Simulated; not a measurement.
# From one set of inputs to another, one input at a time

Model: photoconductance decay in a wafer: bulk and surface recombination modes, and iron detection by pair splitting. Computed by a small Python program. Command: `OMP_NUM_THREADS=1 python calculate.py 3110602 3110603 out.jsonl pcd ladder`. One thread of a shared host (Intel(R) Xeon(R) Processor @ 2.30GHz), about 0.04 s of CPU time with the checks.

Both faces of the wafer have the same S; injection is low and all coefficients are constant. x runs from -W/2 to W/2.

The inputs printed are set A. Inputs not listed in the table keep their values of set A, so the rows need not describe a real material.

Inputs (values chosen for the exercise, modelled on p-type silicon): thickness W = 775 micrometre; diffusivity D = 24.9 cm^2/s; bulk lifetime tau_b without iron = 190 microsecond; surface recombination velocity S = 610 cm/s; iron density [Fe] = 2e+12 1/cm^3; electron cross section of Fe_i = 3.7e-15 cm^2; effective electron cross section of FeB = 2.4e-16 cm^2; thermal velocity v_th = 1.1e+07 cm/s.

Method:
- Even modes cos(a x) obey b tan b = S W/(2 D) with b = a W/2, odd modes sin(a x) obey -b cot b = S W/(2 D); each decays at the rate 1/tau_b + D a^2.
- tau_eff is the decay time of the first mode. The surface time is 1/(D a^2) of that mode; shortcuts for it are W/(2 S), W^2/(pi^2 D) and their sum, whose error is sum/surface time - 1.
- Low-injection rates add: 1/tau = 1/tau_eff + v_th sigma [Fe], with sigma of FeB before and of Fe_i after the pairs are split; [Fe] = C (1/tau_after - 1/tau_before), C = 1/(v_th (sigma_i - sigma_FeB)); a 1 % change needs about [Fe] = 0.01 C/tau_eff. The value for FeB is an effective one that includes re-emission from its level.

Each row keeps all changes above it:
```
input moved                                        from       to  surface time (microsecond)  lifetime after splitting (microsecond)  drop of the lifetime (%)
set A                                                 -        -                       84.65                                   10.15                    77.298
surface recombination velocity S (cm/s)             610       53                      751.34                                   11.36                    86.506
iron density [Fe] (1/cm^3)                        2e+12  1.2e+10                      751.34                                  141.19                     6.449
electron cross section of Fe_i (cm^2)           3.7e-15  3.6e-15                      751.34                                  141.46                     6.274
bulk lifetime tau_b without iron (microsecond)      190      110                      751.34                                   91.77                     4.070
effective electron cross section of FeB (cm^2)  2.4e-16  3.2e-16                      751.34                                   91.77                     3.973
diffusivity D (cm^2/s)                             24.9     25.1                      751.18                                   91.77                     3.973
```

Surface time goes from 84.7 to 751, a factor 8.87 in all. The largest single move comes from surface recombination velocity S (a factor 8.88). Lifetime after splitting goes from 10.2 to 91.8, a factor 9.04 in all. The largest single move comes from iron density [Fe] (a factor 12.4), and bulk lifetime tau_b without iron works against it (a factor 0.649). Drop of the lifetime goes from 77.3 to 3.97, a factor 0.0514 in all. The largest single move comes from iron density [Fe] (a factor 0.0745). The single moves hold for this order of the switches; the total does not depend on the order.

Extremes, crossings and ranges named in words are read from the listed rows.
